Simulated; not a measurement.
Monte Carlo simulation of one carrier in a uniform electric field: one step, computed by a small program. Command: `OMP_NUM_THREADS=1 python calculate.py 3021175 3021176 out.jsonl mcfl walk`. One thread of a shared host (Intel(R) Xeon(R) Processor @ 2.30GHz), about 3 s of CPU time with the checks.

The force e F acts along +z. Flights end at the constant total rate Gamma; the part of Gamma that the real rates do not fill is self-scattering, which leaves k unchanged. One valley, no impurities and no intervalley scattering.

Question. Scattering event 1. Kane band: hbar^2 k^2/(2 m) = E (1 + alpha E), speed v = hbar k/(m (1 + 2 alpha E)), states per spin, volume and energy g(E) = m k (1 + 2 alpha E)/(2 pi^2 hbar^2); overlap factors are set to 1. Masses are multiplied by m_0 and all formulas are in SI units. Phonon occupation N_q = 1/(exp(hbar w/(k_B T)) - 1). Acoustic deformation potential (elastic, equipartition, absorption and emission together): 1/tau = 2 pi k_B T D_A^2 g(E)/(hbar rho v_l^2). Polar optical, unscreened: W = e^2 w (1/eps_inf - 1/eps_s) m (1 + 2 alpha E') ln|(k + k')/(k - k')| / (4 pi eps_0 hbar^2 k), times N_q for absorption (E' = E + hbar w) and N_q + 1 for emission (E' = E - hbar w > 0), with alpha = 0 for a parabolic band; mean cosine of the angle <cos> = (k^2 + k'^2)/(2 k k') - 1/ln|(k + k')/(k - k')|. Choice: with cumulative rates in the order acoustic, absorption, emission, the process is the first whose sum exceeds r2 Gamma; if none, self-scattering. Final state: E' = E, E + hbar w or E - hbar w gives k'. Isotropic processes: cos(theta) = 1 - 2 r3 from the z axis, phi = 2 pi r4, k' (sin theta cos phi, sin theta sin phi, cos theta). Polar processes: cos(b) = [1 + xi - (1 + 2 xi)^r3]/xi, xi = 2 k k'/(k - k')^2, b from the old direction n; new direction cos b n + sin b (cos phi e1 + sin phi e2), e1 = (z x n)/|z x n|, e2 = n x e1. Use row 1 of the random numbers.

Inputs (values chosen for the exercise, modelled on GaN):

| quantity | value | unit |
|---|---|---|
| effective mass m | 0.2 | m_0 |
| non-parabolicity alpha | 0.19 | 1/eV |
| static permittivity eps_s | 9.7 | - |
| high-frequency permittivity eps_inf | 5.3 | - |
| density rho | 6150 | kg/m^3 |
| sound velocity v_l | 8050 | m/s |
| acoustic deformation potential D_A | 8.9 | eV |
| optical phonon energy hbar w | 92.7 | meV |
| lattice temperature T | 100 | K |

Crystal: polar. Band: Kane.

k at the end of the flight (1/nm): 0.2100000  0.2100000  -0.1689683

Random numbers (0.02 to 0.98, from up to 60 sets tried for early real events), one row a flight:
```
       r1      r2      r3      r4
1  0.6498  0.6932  0.6512  0.7257
2  0.4945  0.2285  0.4971  0.1562
3  0.7482  0.4243  0.6730  0.7863
4  0.9490  0.5271  0.4799  0.2646
5  0.4693  0.9356  0.2917  0.0777
6  0.8061  0.3015  0.5572  0.0905
7  0.3841  0.7322  0.4068  0.8408
```

Gamma = 95.21962 1e12/s

Constants: hbar = 1.054571817e-34 J s; m_0 = 9.1093837015e-31 kg; e = 1.602176634e-19 C; k_B = 1.380649e-23 J/K; hbar = 6.582119569e-16 eV s; eps_0 = 8.8541878128e-12 F/m; k_B = 8.617333262e-05 eV/K.

Give: cumulative rates; r2 Gamma; process chosen; k after event 1, the start of the next flight.

Answer.

cumulative rates (1e12/s): acoustic 0.1200, absorption 0.1228, emission 0.1228

r2 Gamma = 66.01 1e12/s

Process chosen: self-scattering

k after event 1, the start of the next flight (1/nm): 0.2100  0.2100  -0.1690
